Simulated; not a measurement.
Inside a calculation. Model: speciation in dilute and buffered hydrofluoric acid, oxide etch rate and bath loading. Computed by a small Python program that keeps every step. Command: `OMP_NUM_THREADS=1 python calculate.py 3120689 3120690 out.jsonl hfetch walk`. One thread of a shared host (Intel(R) Xeon(R) Processor @ 2.30GHz), about 0.01 s of CPU time with the checks. Intermediate numbers are printed to about 6 digits and carried at full precision; extremes and crossings named in words are read from the listed rows.

Concentrations stand for activities, NH4+ and Cl- are spectators, and water ionisation is neglected. H, F and HF2 denote the ions H+, F- and HF2-. The base temperature is 298 K.

Inputs (values chosen for the exercise, of the order of those for thermal oxide at room temperature): HF added = 0.079 mol/L; NH4F added = 0.3 mol/L; HCl added = 0 mol/L; K1 = [H][F]/[HF] = 0.000622 mol/L; K2 = [HF2]/([HF][F]) = 3.71 L/mol; K3 = [H2F2]/[HF]^2 = 2.94 L/mol; rate constant of neutral HF k_a = 13 nm L/(min mol); rate constant of HF2 k_b = 54 nm L/(min mol); activation energy = 0.41 eV; temperature error = 1.5 K; oxide removed per wafer = 1.2 nm; wafer diameter = 20 cm; bath volume = 40 L; wafers processed = 200.

Constants: k_B = 8.617333262e-05 eV/K.

## One trial

Fluoride balance: [HF] + [F] + 2 [HF2] + 2 [H2F2] = HF added + NH4F added. Acid balance: [H] + [HF] + [HF2] + 2 [H2F2] = HF added + HCl added. For a trial [H], [HF] = [H][F]/K1, and the fluoride balance is a quadratic in [F]. Take pH = 3. The residual is the left side of the acid balance less the right.

[F] = 0.0795337 mol/L

[HF] = 0.127868 mol/L

[HF2] = 0.0377299 mol/L

[H2F2] = 0.0480694 mol/L

residual = 0.183736 mol/L

The residual is positive: the trial holds too much acid, so the pH lies above 3.

## Bisection in pH

Ten halvings of the interval from -1 to 7; a positive residual moves the lower end up.

Steps:
```
step      low      high  trial pH  residual (mol/L)
1     -1.0000  7.000000   3.00000       1.83736e-01
2      3.0000  7.000000   5.00000      -6.54081e-02
3      3.0000  5.000000   4.00000       9.45949e-03
4      4.0000  5.000000   4.50000      -4.14736e-02
5      4.0000  4.500000   4.25000      -1.99923e-02
6      4.0000  4.250000   4.12500      -6.29493e-03
7      4.0000  4.125000   4.06250       1.32512e-03
8      4.0625  4.125000   4.09375      -2.54939e-03
9      4.0625  4.093750   4.07812      -6.28247e-04
10     4.0625  4.078125   4.07031       3.44410e-04
```

## Equilibrium

The root is refined to 1e-13 in pH = -log10 [H].

pH = 4.07307

[F] = 0.264751 mol/L

[HF] = 0.0359729 mol/L

[HF2] = 0.0353335 mol/L

[H2F2] = 0.00380451 mol/L

The largest share of the fluorine, 70 %, is in F-.

## Etch rate

Rate = k_a ([HF] + 2 [H2F2]) + k_b [HF2], an empirical two-term form. Time = oxide/rate; a temperature error changes the rate by exp((E_a/k_B)(1/298 - 1/(298 + error))) - 1.

etch rate = 2.47458 nm/min

share of HF2 in the rate = 77.1046 %

etch time = 29.0959 s

rate change from the temperature error = 8.32470 %

## Trading HF for NH4F at fixed fluoride

Total fluoride is held at HF + NH4F added, without HCl; x is the share added as HF.

Against x:
```
x          pH  [F] (mol/L)  [HF] (mol/L)  [HF2] (mol/L)  rate (nm/min)
0.05  4.84253     0.349589      0.008077      0.0104753        0.67565
0.15  4.27157     0.294519      0.025337      0.0276848        1.87343
0.30  3.82624     0.221707      0.053180      0.0437421        3.26958
0.40  3.60064     0.179466      0.072369      0.0481848        3.94311
0.50  3.39580     0.141736      0.091598      0.0481659        4.43308
0.60  3.19577     0.107951      0.110578      0.0442864        4.76366
0.75  2.86895     0.063539      0.138136      0.0325629        5.01275
0.90  2.40725     0.026013      0.163738      0.0158021        5.03129
1.00  1.87008     0.008147      0.176662      0.0053399        4.97060
```

[HF2] is largest at x = 0.4 and the rate at x = 0.9 among these rows; HF2 needs both HF and F. At its best the mixture etches 1.01 times as fast as HF alone.

## Bath loading

Loading: SiO2 + 6 HF -> 2 H + SiF6(2-) + 2 H2O. With y mol/L of oxide dissolved, 6 y of fluoride is bound and 4 y of acid is used up: the balances use fluoride - 6 y and acid - 4 y. y = wafers x area x thickness x 0.03745 mol/cm^3/volume, one face of each wafer.

oxide dissolved y = 0.00705916 mmol/L

pH after loading = 4.07321

rate after loading = 2.47373 nm/min

change of the rate = -0.0342256 %

Checks made by the program: charge balance [H] + [NH4] = [F] + [HF2] + [Cl] (relative difference below 1e-10).
